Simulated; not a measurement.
Low-temperature mobility of a two-dimensional electron gas with static screening. Changing the depletion charge N_d. Computed by a small Python program. Command: `OMP_NUM_THREADS=1 python calculate.py 3018929 3018930 out.jsonl twodeg sweep`. One thread of a shared host (Intel(R) Xeon(R) Processor @ 2.30GHz), about 0.04 s of CPU time with the checks.

One subband is filled, the gas is degenerate and scatters at the Fermi circle; one permittivity serves on both sides of the interface. All formulas are in SI units, masses times m_0. Piezoelectric and polar phonons are left out, and n_s is taken as set by a gate, independent of N_i.

Inputs (values chosen for the exercise, modelled on a ZnO heterojunction):
```
quantity,value,unit
in-plane mass m,0.301,m_0
mass across the layer m_z,0.293,m_0
permittivity eps,8.42,-
valley degeneracy g_v,1,-
sheet density n_s,5.9e+12,1/cm^2
roughness height Delta,0.48,nm
correlation length Lambda,1.2,nm
remote charge density N_i,3.3e+10,1/cm^2
distance d of the charges from the interface,2.2,nm
density rho,5610,kg/m^3
sound velocity v_l,6690,m/s
deformation potential D_A,7.2,eV
temperature T,20,K
```

Wave function: Fang-Howard. Roughness spectrum: Gaussian.

Constants: m_0 = 9.1093837015e-31 kg; e = 1.602176634e-19 C; eps_0 = 8.8541878128e-12 F/m; hbar = 1.054571817e-34 J s; k_B = 1.380649e-23 J/K.

Method:
- k_F = sqrt(2 pi n_s/g_v); E_F = hbar^2 k_F^2/(2 m); q_TF = g_v m e^2/(2 pi eps eps_0 hbar^2); Fang-Howard parameter b = [12 m_z e^2 (N_d + 11 n_s/32)/(eps eps_0 hbar^2)]^(1/3), mean depth 3/b; effective field F = e (N_d + n_s/2)/(eps eps_0).
- Form factors with u = q/b: screening G(q) = [1 + 9u/8 + 3u^2/8]/(1 + u)^3, remote charge P(q) = exp(-q d)/(1 + u)^3. Dielectric function eps(q) = 1 + q_TF G(q)/q, with q = 2 k_F sin(theta/2).
- Roughness: <|U|^2> = (e F)^2 S(q), S = pi Delta^2 Lambda^2 exp(-q^2 Lambda^2/4).
- 1/tau_t = (m/(pi hbar^3)) int_0^pi (1 - cos theta) <|U|^2>/eps(q)^2 dtheta; the quantum rate 1/tau_q drops the factor (1 - cos theta); 200 Gauss-Legendre points in s with theta = pi s^2, s from 0 to 1; mu = e tau_t/m.
- Remote charges: <|U|^2> = N_i [e^2 P(q)/(2 eps eps_0 q)]^2.
- Unscreened deformation potential in equipartition: 1/tau = m D_A^2 k_B T I/(rho v_l^2 hbar^3), I = int |psi|^4 dz = 3 b/16 for the Fang-Howard function (used for both wave-function options); mu = e tau/m. Bloch-Grueneisen temperature T_BG = 2 hbar v_l k_F/k_B.
- At the Fermi circle the rates add, so 1/mu is the sum; sheet resistance 1/(n_s e mu); mean free path hbar k_F mu/e; the quantum time adds the rates 1/tau_q, with the isotropic acoustic rate e/(m mu).

One run for each value:
```
depletion charge N_d (1/cm^2),roughness mobility (cm^2/(V s)),mean depth (nm),acoustic mobility (cm^2/(V s)),effective field F (MV/cm),mobility mu (cm^2/(V s)),remote-charge mobility (cm^2/(V s))
1.00e+10,778.08,2.3728,72042,0.6361,769.39,1.5834e+06
2.30e+10,772.00,2.3678,71889,0.6389,763.43,1.5805e+06
5.10e+10,759.15,2.3571,71565,0.6449,750.83,1.5744e+06
1.20e+11,728.86,2.3316,70790,0.6598,721.09,1.5599e+06
2.60e+11,672.80,2.2830,69316,0.6898,666.04,1.5324e+06
5.90e+11,564.14,2.1828,66272,0.7608,559.16,1.4763e+06
1.30e+12,405.27,2.0150,61178,0.9134,402.49,1.3844e+06
3.00e+12,219.47,1.7561,53316,1.2787,218.53,1.2477e+06
```

Over the rows, roughness mobility (cm^2/(V s)) falls from 778 to 219 (exponent d ln y / d ln x -0.0094 between the first rows and -0.73 between the last); mean depth (nm) falls from 2.37 to 1.76 (exponent d ln y / d ln x -0.0025 between the first rows and -0.16 between the last); acoustic mobility (cm^2/(V s)) falls from 72000 to 53300 (exponent d ln y / d ln x -0.0025 between the first rows and -0.16 between the last). Depletion charge adds to the field in full, the gas itself by half; it thins the layer, which raises int |psi|^4 dz and with it the phonon rate.

Caution (all rows): T is below the Bloch-Grueneisen temperature T_BG, so equipartition fails: the acoustic mobility is only a lower bound and the acoustic share of 1/mu is overstated.
